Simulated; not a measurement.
Ellingham lines: oxide stability, oxygen pressures, gas ratios and reactions at interfaces. From T_C back to dH of oxide 1. Computed by a small Python program. Command: `OMP_NUM_THREADS=1 python calculate.py 3016403 3016404 out.jsonl elling inv`. One thread of a shared host (Intel(R) Xeon(R) Processor @ 2.30GHz), about 0.01 s of CPU time with the checks.

dG = dH - T dS with constant dH and dS, pure solids at unit activity unless said otherwise, pressures in bar. The gas reaction is 2 H2 + O2 -> 2 H2O. Melting, changes of phase, lower oxides and carbides, which would bend or add lines, are left out.

Inputs (values chosen for the exercise, modelled on TiO2 (oxide 1) and CoO (oxide 2)):

| quantity | value | unit |
|---|---|---|
| dS of oxide 1 | -173 | J/(mol K) |
| dH of oxide 2 | -468.5 | kJ/mol O2 |
| dS of oxide 2 | -142 | J/(mol K) |
| dH of the gas reaction | -492 | kJ/mol O2 |
| dS of the gas reaction | -110 | J/(mol K) |
| temperature T | 600 | K |
| gas ratio supplied, reducing over oxidising | 18 | - |
| dH of 2 C + O2 -> 2 CO | -223 | kJ/mol O2 |
| dS of 2 C + O2 -> 2 CO | 175 | J/(mol K) |

Reactions per mole of O2: Ti + O2 -> oxide 1; 2 Co + O2 -> oxide 2. Gas buffer: H2/H2O.

Constants: R = 8.314462618 J/(mol K).

Method. dG = dH - T dS; metal and oxide coexist at log10 p(O2) = dG/(R T ln 10). With r* the gas ratio in equilibrium with oxide 1 (a higher ratio reduces it), r* = ratio at T_r = (dH_gas - dH_1)/(dS_gas - dS_1 + 2 R ln ratio), given only if between 300 and 2500 K. Carbon reduces oxide 1 at 1 bar of CO above T_C = (dH_C - dH_1)/(dS_C - dS_1); log10 p(CO) at T = (dG_1 - dG_C)/(2 R T ln 10).

Task: A run gave the result below. Find the dH of oxide 1, known to lie between -1300 and -520 kJ/mol O2.

T_C = 1737.069 K

Result:

Each step takes the trial c = (a f_b - b f_a)/(f_b - f_a), f being the result less the target; c replaces end b, the old b replaces a if the sign of f changed, and otherwise f_a is halved.

Scan of the range:

| dH of oxide 1 (kJ/mol O2) | T_C (K) |
|---|---|
| -1300 | 3094.83 |
| -1170 | 2721.26 |
| -1040 | 2347.70 |
| -910 | 1974.14 |
| -780 | 1600.57 |
| -650 | 1227.01 |
| -520 | 853.45 |

False position (Illinois rule) inside the bracket:

| step | end a | end b | trial | T_C (K) |
|---|---|---|---|---|
| 1 | -910 | -780 | -827.500 | 1737.069 |

T_C falls at every point of a 13-point scan of the range (every second point is shown), so one value fits; it is bracketed by -910 and -780. The scan shows a straight line, so linear interpolation between any two rows gives the answer at once. Answer: dH of oxide 1 = -827.5 kJ/mol O2.
